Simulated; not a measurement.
# Electron mobility of a polar semiconductor by Rode's iterative solution of the Boltzmann equation, step by step

A worked calculation. Computed by a small Python program that keeps every step. Command: `OMP_NUM_THREADS=1 python calculate.py 3021213 3021214 out.jsonl rode walk`. One thread of a shared host (Intel(R) Xeon(R) Processor @ 2.30GHz), about 0.01 s of CPU time with the checks. Intermediate numbers are printed to about 5 digits and carried at full precision; extremes and crossings named in words are read from the listed rows.

The distribution is f(E) + e F l(E) (-df/dE) cos(theta) for a weak field F, theta counted from the force; l(E) is a mean free path. Elastic processes enter by their momentum rate, polar optical phonons by out- and in-scattering terms. One valley only: where upper valleys lie close, measured mobilities are lower. The density n is prescribed, even where a narrow-gap material would have more intrinsic carriers.

Inputs (values chosen for the exercise, modelled on ZnO):
```
quantity,value,unit
effective mass m,0.262,m_0
non-parabolicity alpha,0.17,1/eV
static permittivity eps_s,8.1,-
high-frequency permittivity eps_inf,3.7,-
density rho,5610,kg/m^3
sound velocity v_l,6610,m/s
acoustic deformation potential D_A,8.2,eV
optical phonon energy hbar w,72.2,meV
piezoelectric coupling K,0.19,-
electron density n,8.9e+15,1/cm^3
compensation ratio C,0,-
temperature T,300,K
grid points per phonon energy s,8,-
iteration cap,200,-
```

Band: Kane. Elastic processes: acoustic, piezoelectric, impurity.

Constants: k_B = 8.617333262e-05 eV/K; m_0 = 9.1093837015e-31 kg; e = 1.602176634e-19 C; hbar = 1.054571817e-34 J s; eps_0 = 8.8541878128e-12 F/m; k_B = 1.380649e-23 J/K; hbar = 6.582119569e-16 eV s.

## Fermi level and screening

Kane band: hbar^2 k^2/(2 m) = E (1 + alpha E), speed v = hbar k/(m (1 + 2 alpha E)), states per spin, volume and energy g(E) = m k (1 + 2 alpha E)/(2 pi^2 hbar^2); overlap factors are set to 1. Masses are multiplied by m_0 and all formulas are in SI units. The reduced Fermi level eta = E_F/(k_B T) solves n = 2 Z int g f dE with f = 1/(1 + exp(x - eta)) (Z = 1 unless valleys are given); screening length L_s = sqrt(eps_s eps_0 k_B T/(e^2 dn/deta)), dn/deta = 2 Z int g f (1 - f) dE. Integrals over x = E/(k_B T) use 160 Gauss-Legendre points in u = sqrt(x) from 0 to sqrt(max(eta, 0) + 32). N_I = n (1 + C)/(1 - C).

reduced Fermi level eta = -5.9507

screening length L_s = 36.075 nm

ionised impurity density N_I = 8.90e+15 1/cm^3

## Rates on one ladder of the grid

Phonon occupation N_q = 1/(exp(hbar w/(k_B T)) - 1). Acoustic deformation potential (elastic, equipartition, absorption and emission together): 1/tau = 2 pi k_B T D_A^2 g(E)/(hbar rho v_l^2). Piezoelectric (elastic, unscreened, momentum relaxation): 1/tau = e^2 K^2 k_B T m (1 + 2 alpha E)/(2 pi eps_s eps_0 hbar^3 k), with alpha = 0 for a parabolic band. Singly charged impurities, momentum relaxation: 1/tau = N_I e^4 m (1 + 2 alpha E) Phi/(8 pi (eps_s eps_0)^2 hbar^3 k^3), with alpha = 0 for a parabolic band. Brooks-Herring: Phi = ln(1 + b) - b/(1 + b), b = 4 k^2 L_s^2. Polar optical, unscreened: W = e^2 w (1/eps_inf - 1/eps_s) m (1 + 2 alpha E') ln|(k + k')/(k - k')| / (4 pi eps_0 hbar^2 k), times N_q for absorption (E' = E + hbar w) and N_q + 1 for emission (E' = E - hbar w > 0), with alpha = 0 for a parabolic band; mean cosine of the angle <cos> = (k^2 + k'^2)/(2 k k') - 1/ln|(k + k')/(k - k')|. Energy grid E_j = (j + 1/2) hbar w/s, j = 0, 1, ..., up to (max(eta, 0) + 18) k_B T, so that E_j +/- hbar w are grid points; l = 0 beyond the grid; integrals are sums times the spacing. With f' = f(E'): out-scattering S_o = sum over absorption and emission of W (1 - f')/(1 - f); nu = sum of elastic rates; the in-scattering weights are c+ = W_abs <cos> (1 - f')/(1 - f) for E' = E + hbar w and c- likewise for emission.

Points j = s/2, s/2 + s, ... (the first seven rungs, or as many as the grid holds), rates in 1e12/s:
```
E (meV),v (m/s),nu,S_o,c+,c-
40.6125,2.3112e+05,4.7243,14.01,5.7359,0.00
112.8125,3.7838e+05,3.8683,145.97,7.0790,54.47
185.0125,4.7622e+05,3.9598,171.64,7.4057,87.64
257.2125,5.5208e+05,4.2115,175.35,7.4985,99.64
329.4125,6.1457e+05,4.5190,174.80,7.5131,105.18
401.6125,6.6778e+05,4.8531,173.13,7.4978,108.07
```

Points one phonon energy apart are coupled only to each other, so the grid falls into s independent ladders.

## The first two iterations on one ladder of the grid

Iteration: l_new(E) = [v(E) + c+ l(E + hbar w) + c- l(E - hbar w)]/(nu + S_o), from l = 0.

l after iteration 1 (nm): [12.335, 2.525, 2.712, 3.075, 3.427, 3.752]

l after iteration 2 (all rungs but the last shown) (nm): [13.108, 7.138, 4.102, 4.723, 5.388]

In-scattering lengthens l on the lowest rung by 6.3 % and on the second by 182.7 % in this step.

## The whole iteration

mu = e sum g v l f (1 - f) / (3 k_B T sum g f) over the grid; stop when mu changes by less than 1e-8 of itself.

Course of the iteration:
```
iteration,mu (cm^2/(V s)),relative change
1,239.85,1.0000e+00
2,270.80,1.1429e-01
3,298.26,9.2048e-02
4,302.27,1.3267e-02
5,306.25,1.3008e-02
6,306.82,1.8742e-03
7,307.44,2.0099e-03
...,...,...
14,307.66,1.2138e-06
15,307.67,1.5359e-06
16,307.67,2.0536e-07
17,307.67,2.6546e-07
18,307.67,3.5223e-08
19,307.67,4.6328e-08
20,307.67,6.1092e-09
```

mobility mu = 307.67 cm^2/(V s)

iterations = 20

Converged in 20 iterations; mu rises at every step, from 239.9 to 307.7, since each step returns more of the forward-scattered current.

## Approximations against the iterative solution

Self-energy RTA: l = v/(nu + S_o), the first iteration. Momentum RTA: l = v/(nu + S_o - c+ v(E + hbar w)/v - c- v(E - hbar w)/v), listed only where the denominator is positive on the whole grid. The polar-only value solves the same system with nu = 0; the elastic value takes l = v/nu.

Mobilities:
```
method,mu (cm^2/(V s)),deviation (%)
iterative solution,307.7,0.00
self-energy RTA,239.9,-22.04
momentum RTA,462.0,50.16
"polar phonons alone, exact",435.1,41.43
elastic processes alone,1422.7,362.43
Matthiessen's rule on the last two,333.2,8.30
```

self-energy RTA mobility = 239.85 cm^2/(V s)

polar-phonon mobility = 435.12 cm^2/(V s)

elastic mobility = 1422.7 cm^2/(V s)

error of the self-energy RTA = -22.041 %

The self-energy RTA is 22.0 % low: it counts every polar event as a full loss of current. Here hbar w/k_B T = 2.79. Matthiessen's rule is 8.3 % high. The momentum RTA deviates by +50.2 %.

Checks made by the program: iterated mobility against a direct solution of the banded linear system (relative difference 1e-08).
